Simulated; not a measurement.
k.p theory built from an empirical-pseudopotential calculation at Gamma: sweeps and comparisons. A value that a table varies takes the place of the one given here.

Empirical pseudopotential on the fcc lattice, atoms at +/- tau, tau = a (1,1,1)/8, no spin-orbit coupling. H(G,G') = c (2 pi/a)^2 |k + G|^2 delta + VS(q) cos(q.tau) + i VA(q) sin(q.tau), q = G - G', c = hbar^2/2m0; k and G in units of 2 pi/a; VS at |q|^2 = 3, 8, 11 and VA at 3, 4, 11, in rydberg, zero elsewhere. The basis is fixed: all 65 G with |G|^2 up to Gcut. Energies are counted from the fourth level at Gamma.

k.p in the lowest n states at Gamma: H_nm = (E_n + c k^2) delta + 2 c k.<n|G|m>, k in 1/angstrom; with all states of the basis it is exact.

Empirical pseudopotential on the fcc lattice, atoms at +/- tau, tau = a (1,1,1)/8, no spin-orbit coupling. H(G,G') = c (2 pi/a)^2 |k + G|^2 delta + VS(q) cos(q.tau) + i VA(q) sin(q.tau), q = G - G', c = hbar^2/2m0; k and G in units of 2 pi/a; VS at |q|^2 = 3, 8, 11 and VA at 3, 4, 11, in rydberg, zero elsewhere. The basis holds all G with |G|^2 up to a cut-off. Energies are counted from the fourth level at Gamma.

For a multiplet A of d_A states, W(B) = (4 c/(3 d_A)) sum over n in A, m in B and i = x, y, z of |<n|G_i|m>|^2 (G in 1/angstrom, <n|G_i|m> = sum_G c_n(G)* G_i c_m(G)); the mean inverse mass of A is 1 + sum_B W(B)/(E_A - E_B). Multiplets with W = 0 are left out.

Valence parameters: D(u) = c + 4 c^2 sum_m <n|u.G|m><m|u.G|n'>/(0 - E_m) on the valence triplet, in units of c, has eigenvalues L, M, M along [100] and (L + 2M + 2N)/3, (L + 2M - N)/3 twice along [111]; g1 = -(L + 2M)/3, g2 = -(L - M)/6, g3 = -N/6.

Constants: hbar^2/2m0 = 3.80998211 eV angstrom^2; Ry = 13.60569312 eV.

Values chosen for the exercise (near those of GaP; not measured data): a = 5.424 angstrom (lattice constant); VS = (-0.215, 0.031, 0.07) Ry (symmetric form factors); VA = (0.117, 0.07, 0.02) Ry (antisymmetric form factors); Gcut = 16 (2 pi/a)^2 (largest |G|^2 of the fixed basis); VS3 = -0.215 Ry; VS8 = 0.031 Ry; VS11 = 0.07 Ry; VA3 = 0.117 Ry; VA4 = 0.07 Ry; VA11 = 0.02 Ry.

## How many bands a k.p model needs: band 5 from Gamma to X

Band 5 (counted from below) at k = f (1, 0, 0) 2 pi/a; n ends on whole multiplets.

Energies (eV):
```
f       n = 8  n = 15  n = 27  n = 65 (exact)
0.000   2.613   2.613   2.613           2.613
0.125   3.173   3.144   3.142           3.142
0.250   4.378   3.907   3.903           3.902
0.375   5.569   3.520   3.506           3.499
0.500   6.264   2.991   2.964           2.951
0.625   7.025   2.558   2.513           2.493
0.750   7.938   2.260   2.189           2.160
0.875   9.012   2.116   2.004           1.966
1.000  10.248   2.122   1.961           1.908
```

What can be read from the table?

With n = 8 the band stays within 0.05 eV of the exact one up to f = 0.125 (error at X: +8.341 eV). With n = 15 the band stays within 0.05 eV of the exact one up to f = 0.500 (error at X: +0.214 eV). With n = 27 the band stays within 0.05 eV of the exact one up to f = 0.875 (error at X: +0.053 eV). A smaller basis can only raise a level. The exact band has its minimum on these points at f = 1.000; n = 8 puts it at f = 0.000.

## Convergence with the plane-wave basis

E_s is the lowest empty singlet, Ep its W to the valence triplet, m its mass.

Results:
```
cut-off  plane waves  E_s (eV)  Ep (eV)  m (m0)    g1    g2    g3
8                 27     2.636    18.27  0.1274  3.75  0.83  1.52
11                51     2.589    18.80  0.1223  3.89  0.94  1.53
12                59     2.611    18.73  0.1238  3.94  0.90  1.55
16                65     2.613    18.73  0.1240  3.96  0.90  1.55
19                89     2.614    18.73  0.1241  3.95  0.90  1.54
20               113     2.629    18.72  0.1247  3.94  0.89  1.54
24               137     2.630    18.72  0.1248  3.93  0.89  1.54
```

What can be read from the table?

Against the last row, E_s errs most, by -0.041 eV, at cut-off 11, and by -0.001 eV in the last row but one. Ep varies by 2.9 % over the table and m by 4.1 %: the mass, near E_s/Ep, inherits the errors of both. Local form factors fix the converged values only roughly. The gap is a difference of two levels, so it need not converge steadily, and here it does not.

## What each form factor does (empirical-pseudopotential levels)

Lowest empty singlet and triplet at Gamma and the valence width there (fixed basis); lowest empty level at X = (1,0,0) and L = (1/2,1/2,1/2) from the valence top, these levels and that top with all |k + G|^2 up to 21. Singlet and triplet count orbital degeneracy. VS3 is VS at |q|^2 = 3, and so on. The row for a keeps the form factors fixed, so it is no model of a real expansion, which changes them too. Each row changes one parameter from the base and keeps the others.

Results:
```
case                singlet (eV)  triplet (eV)  X (eV)  L (eV)  width (eV)
base                       2.613         5.034   1.917   2.491      13.175
a = 5.478 angstrom         2.669         5.059   2.062   2.580      12.895
VS3 = -0.225 Ry            2.662         5.167   2.168   2.613      13.169
VS8 = 0.021 Ry             2.208         5.133   1.898   2.298      13.323
VS11 = 0.06 Ry             2.174         4.925   1.696   2.232      13.354
VA3 = 0.107 Ry             2.546         4.912   1.708   2.419      13.147
VA4 = 0.06 Ry              2.644         4.821   1.911   2.299      13.154
VA11 = 0.01 Ry             2.912         5.039   2.042   2.610      13.084
```

What does this show?

The largest shifts from the base row, up to three for each result and ties (the steps differ in size, so this ranks the rows, not the parameters). singlet (eV): VS11 -0.439, VS8 -0.405, VA11 +0.299. triplet (eV): VA4 -0.213, VS3 +0.132, VA3 -0.123. X (eV): VS3 +0.251, VS11 -0.222, VA3 -0.210. L (eV): VS11 -0.259, VS8 -0.193, VA4 -0.192. width (eV): a -0.280, VS11 +0.179, VS8 +0.148.

(a small program, `OMP_NUM_THREADS=1 python calculate.py 1080658 1080659 out.jsonl`, Intel(R) Xeon(R) Processor @ 2.30GHz, 1 thread, shared host, about 0.3 s.)
